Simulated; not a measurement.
Changing the oxidant fraction y: silicon, its oxide and volatile SiO: active and passive oxidation, oxide removal in vacuum and hydrogen. Computed by a small Python program. Command: `OMP_NUM_THREADS=1 python calculate.py 3019547 3019548 out.jsonl sioeq sweep`. One thread of a shared host (Intel(R) Xeon(R) Processor @ 2.30GHz), about 0.01 s of CPU time with the checks.

Ideal gases, pure solids, standard pressure 1e5 Pa; N_Si = 49.9 atoms/nm^3, N_ox = 22.1 SiO2/nm^3, masses SiO 44.085 u and O2 31.998 u.

Inputs (values chosen for the exercise, modelled on the Si-O-H system):

| quantity | value | unit |
|---|---|---|
| dH of Si + SiO2 -> 2 SiO(g) | 698.1 | kJ/mol |
| dS of Si + SiO2 -> 2 SiO(g) | 336 | J/(mol K) |
| temperature T | 1400 | K |
| total pressure p | 1 | Pa |
| sticking coefficient s | 0.058 | - |
| evaporation coefficient alpha of SiO | 0.0027 | - |

Ambient: O2 at low pressure (molecular flow).

Constants: R = 8.314462618 J/(mol K); u = 1.6605390666e-27 kg; k_B = 1.380649e-23 J/K.

Method:
- At the Si/SiO2 contact p_eq(SiO) = 1e5 Pa x exp[-(dH - T dS)/(2 R T)].
- Molecular flow: each O2 that sticks makes two SiO. The surface stays bare (active) while 2 s p_ox/sqrt(M_O2) < alpha p_eq/sqrt(M_SiO), so p_c = alpha p_eq sqrt(M_O2/M_SiO)/(2 s). Etch rate when active = 2 s x flux of O2/N_Si.
- p_ox = y p.

One run for each value:

| oxidant fraction y (ppm) | temperature above which the surface stays bare (K) | etch rate at min(p_ox, p_c) (nm/min) | p_ox/p_c |
|---|---|---|---|
| 0.13 | 962 | 2.257e-04 | 1.160e-06 |
| 0.55 | 995 | 9.550e-04 | 4.906e-06 |
| 2.3 | 1029 | 3.994e-03 | 2.052e-05 |
| 9.6 | 1067 | 1.667e-02 | 8.564e-05 |
| 40 | 1107 | 6.945e-02 | 3.568e-04 |
| 170 | 1151 | 2.952e-01 | 1.516e-03 |
| 690 | 1197 | 1.198e+00 | 6.155e-03 |
| 2900 | 1248 | 5.035e+00 | 2.587e-02 |
| 12000 | 1303 | 2.084e+01 | 1.070e-01 |

What does the table show, and why?

Over the rows, temperature above which the surface stays bare (K) rises from 962 to 1300 (exponent d ln y / d ln x 0.023 between the first rows and 0.030 between the last); etch rate at min(p_ox, p_c) (nm/min) rises from 2.26e-4 to 20.8 (exponent d ln y / d ln x about 1.0 throughout); p_ox/p_c rises from 1.16e-6 to 0.107 (exponent d ln y / d ln x about 1.0 throughout). The exponent of etch rate at min(p_ox, p_c) stays at 1: supply-limited etching. Each decade of oxidant costs about 69 K in bake temperature on average, more at the hot end.
